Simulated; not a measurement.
# Straight dislocations in isotropic elasticity: fields, energies, partials, Peierls stress and walls, step by step

A worked calculation. Computed by a small Python program that keeps every step. Command: `OMP_NUM_THREADS=1 python calculate.py 3012861 3012862 out.jsonl disloc walk`. One thread of a shared host (Intel(R) Xeon(R) Processor @ 2.30GHz), about 0.01 s of CPU time with the checks. Intermediate numbers are printed to about 5 digits and carried at full precision; extremes and crossings named in words are read from the listed rows.

The line runs along z, the glide plane is y = 0, and beta is the angle between b and the line (0 screw, 90 degrees edge): b_e = b sin(beta) along +x with the extra half plane at y > 0, b_s = b cos(beta). Stress is positive in tension.

Inputs (values chosen for the exercise, modelled on GaAs): shear modulus G = 50.1 GPa; Poisson ratio nu = 0.221; Burgers vector b = 4 angstrom; stacking-fault energy gamma = 51.2 mJ/m^2; dislocation density rho = 3.2e+09 1/m^2; core radius r0/b = 0.5; unstable fault energy gamma_us = 1680 mJ/m^2; tilt angle theta = 1.3 degrees; source length l = 1200 nm.

Character: screw.

field point (x, y) (nm): [5.4, 4.4]

Constants: 1 eV/angstrom^3 = 160.2176634 GPa.

## Line energy and line tension

Energy factor K = G [cos^2(beta) + sin^2(beta)/(1 - nu)]. E = K b^2/(4 pi) ln(R/r0) with R = 1/(2 sqrt(rho)); tension T = E + d^2E/d(beta)^2 = G b^2 [1 + nu - 3 nu sin^2(beta)]/(4 pi (1 - nu)) ln(R/r0). The core energy is taken into r0.

energy factor K = 50.1 GPa

ln(R/r0) = 10.696

line energy E = 42.587 eV/nm

line tension T = 66.750 eV/nm

stored energy rho E = 0.021834 kJ/m^3

T/E = 1.57: bowing turns parts of the line towards the costlier edge character, so it is stiff.

## Stress at a point

With D = G b_e/(2 pi (1 - nu)), S = G b_s/(2 pi), r^2 = x^2 + y^2: s_xx = -D y (3x^2 + y^2)/r^4, s_yy = D y (x^2 - y^2)/r^4, s_xy = D x (x^2 - y^2)/r^4, s_zz = nu (s_xx + s_yy), s_xz = -S y/r^2, s_yz = S x/r^2. Pressure p = -trace/3.

stress (MPa), rows x, y, z:
$$\begin{pmatrix}
0.00 & 0.00 & -289.23 \\
0.00 & 0.00 & 354.97 \\
-289.23 & 354.97 & 0.00
\end{pmatrix}$$

pressure p = 0 MPa

A screw dislocation has pure shear and no pressure field.

## Force on a second, equal dislocation at that point

Peach-Koehler force per length on a parallel dislocation with the same b: in the glide plane F_x = s_xy b_e + s_yz b_s, normal to it F_y = -(s_xx b_e + s_xz b_s), which drives climb of the edge part or cross-slip of a screw.

glide force F_x = 141.99 mN/m

normal force F_y = 115.69 mN/m

Along x the second dislocation is repelled.

## Splitting into partials

Shockley partials have b_p = b/sqrt(3) at the angles beta -/+ 30 degrees; their repulsion balances the fault at d = G b_p^2/(8 pi gamma) (2 - nu)/(1 - nu) [1 - 2 nu cos(2 beta)/(2 - nu)].

partial Burgers vector b_p = 2.3094 angstrom

splitting width d = 3.5639 nm

d/b = 8.9096

Widely split: cross-slip and climb need a constriction first.

## Peierls-Nabarro core of the undissociated dislocation

Misfit energy gamma(u) = (gamma_us/2)(1 - cos(2 pi u/b)), so the largest restoring stress is tau_max = pi gamma_us/b; u(x) = b/2 + (b/pi) arctan(x/zeta), zeta = K b/(4 pi tau_max). Summing the misfit energy over atomic rows a' apart gives, for a wide core, W_P = (K b^2/pi) exp(-2 pi zeta/a') and sigma_P = (K b/a') exp(-2 pi zeta/a'); a' = b/2 for edge and 30-degree lines, b sqrt(3)/2 for screw and 60-degree lines.

tau_max = 13.195 GPa

half width zeta = 1.2086 angstrom

row spacing a' = 3.4641 angstrom

Peierls barrier W_P = 1778.5 meV/nm

Peierls stress sigma_P = 6460.3 MPa

zeta/a' = 0.35 and sigma_P/G = 0.13: the stress falls by a factor e for each a'/(2 pi) of half width. Caution: for a core this narrow higher harmonics of the row sum matter and the wide-core formula is rough. Caution: in covalent crystals lines are dissociated and reconstructed and move by kinks, so this sinusoidal model gives only the trend.

## Strength from dislocations

Frank-Read source, averaged over the loop: tau = G b/(2 pi l) [(1 - nu/2)/(1 - nu)] ln(l/r0). Taylor hardening: tau = 0.3 G b sqrt(rho).

Frank-Read stress = 26.402 MPa

Taylor stress = 0.34009 MPa

Of the source, forest and Peierls stresses the largest here is the Peierls stress. Caution: in covalent crystals the flow stress is largely set by thermally activated glide over the Peierls barrier, which the source and Taylor stresses leave out.

## Low-angle tilt boundary

A symmetric tilt wall of edge dislocations has the spacing h = b/(2 sin(theta/2)); Read-Shockley: gamma_b = E0 theta (A - ln theta), E0 = G b/(4 pi (1 - nu)), A = 1 + ln(b/(2 pi r0)), theta in radians.

spacing h = 17.630 nm

boundary energy = 169.12 mJ/m^2

angle of the maximum, exp(A - 1) = 18.238 degrees

## Character of the line

E = K b^2/(4 pi) ln(R/r0); T = G b^2 [1 + nu - 3 nu sin^2(beta)]/(4 pi (1 - nu)) ln(R/r0).

From screw to edge:
```
beta (degrees)  K (GPa)  E (eV/nm)  T (eV/nm)  d (nm)
0                50.100     42.587     66.750  3.5639
15               51.052     43.396     64.322  3.7217
30               53.653     45.607     57.689  4.1529
45               57.207     48.627     48.627  4.7420
60               60.760     51.648     39.566  5.3311
75               63.361     53.859     32.933  5.7624
90               64.313     54.668     30.505  5.9202
```

The edge costs 1/(1 - nu) = 1.284 times the screw in energy, yet its tension is only (1 - 2 nu)/(1 + nu) = 0.457 of the screw value, so loops under stress are elongated along b. The edge splits 1.66 times as widely, (2 + nu)/(2 - 3 nu), since there the larger, edge parts of the partials repel with the factor 1/(1 - nu) and the small screw parts attract, while in the screw the roles are exchanged.

Checks made by the program: zero divergence of the stress field, by differences and relative to the size of its gradient (relative difference below 1e-10); splitting against the force between the two partials (relative difference below 1e-10).
